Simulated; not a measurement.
Time-domain thermoreflectance: layered heat flow under a modulated pulse train, and what the signal ratio measures. Changing the modulation frequency f. Computed by a small Python program. Command: `OMP_NUM_THREADS=1 python calculate.py 3113792 3113793 out.jsonl tdtr sweep`. One thread of a shared host (Intel(R) Xeon(R) Processor @ 2.30GHz), about 0.2 s of CPU time with the checks.

Pulses repeat at 80 MHz; heat is laid down at the surface, all layers are isotropic, and the film is in perfect contact with the substrate.

Inputs (values chosen for the exercise, modelled on aluminium on GaN): metal thickness d = 86 nm; metal conductivity = 160 W/(m K); metal heat capacity = 2.42 MJ/(m^3 K); boundary conductance G under the metal = 45 MW/(m^2 K); film thickness = 24 nm; film conductivity = 1.8 W/(m K); film heat capacity = 1.8 MJ/(m^3 K); substrate conductivity kappa = 192 W/(m K); substrate heat capacity C = 2.64 MJ/(m^3 K); spot radius w (1/e^2, pump and probe) = 4.1 micrometre; delay t = 450 ps.

Stack: metal, film, substrate.

Method:
- Penetration depth sqrt(kappa/(pi f C)); effusivity sqrt(kappa C); cooling time of the metal d C_m/G; Kapitza length kappa/G.
- For radial wave number k and angular frequency W each layer has u = sqrt(4 pi^2 k^2 + i W C/kappa) and gamma = kappa u. Surface impedance from below: Z = 1/gamma for the substrate; a layer of thickness L maps Z to (Z + tanh(u L)/gamma)/(1 + gamma Z tanh(u L)); a boundary adds 1/G.
- Response per absorbed watt H(W) = 2 pi int_0^(2/w) Z(k, W) exp(-pi^2 k^2 w^2) k dk by 20 Gauss-Legendre points.
- Signal: X + iY = sum_(m = -M..M) H(2 pi (f + m f_r)) exp(i 2 pi m f_r t) exp(-pi (m/M)^2 x 4), f_r = 80 MHz, M = 4000, with H(-W) the complex conjugate of H(W); V_in = X, V_out = Y, ratio = -V_in/V_out.

One run for each value:
```
modulation frequency f (MHz)  ratio -V_in/V_out  phase of H(2 pi f) (degrees)  penetration depth (micrometre)
0.30                                     20.423                        -4.983                          8.7844
0.55                                     16.024                        -6.484                          6.4877
1.00                                     12.686                        -8.421                          4.8114
1.80                                     10.072                       -10.999                          3.5862
3.30                                      7.810                       -14.897                          2.6486
6.00                                      5.923                       -20.968                          1.9643
11.00                                     4.510                       -30.709                          1.4507
20.00                                     4.039                       -44.118                          1.0759
```

What does the table show?

Over the rows, ratio -V_in/V_out falls from 20.4 to 4.04 (exponent d ln y / d ln x -0.40 between the first rows and -0.18 between the last); phase of H(2 pi f) (degrees) falls from -4.98 to -44.1 (exponent d ln y / d ln x 0.43 between the first rows and 0.61 between the last); penetration depth (micrometre) falls from 8.78 to 1.08 (exponent d ln y / d ln x about -0.50 throughout).
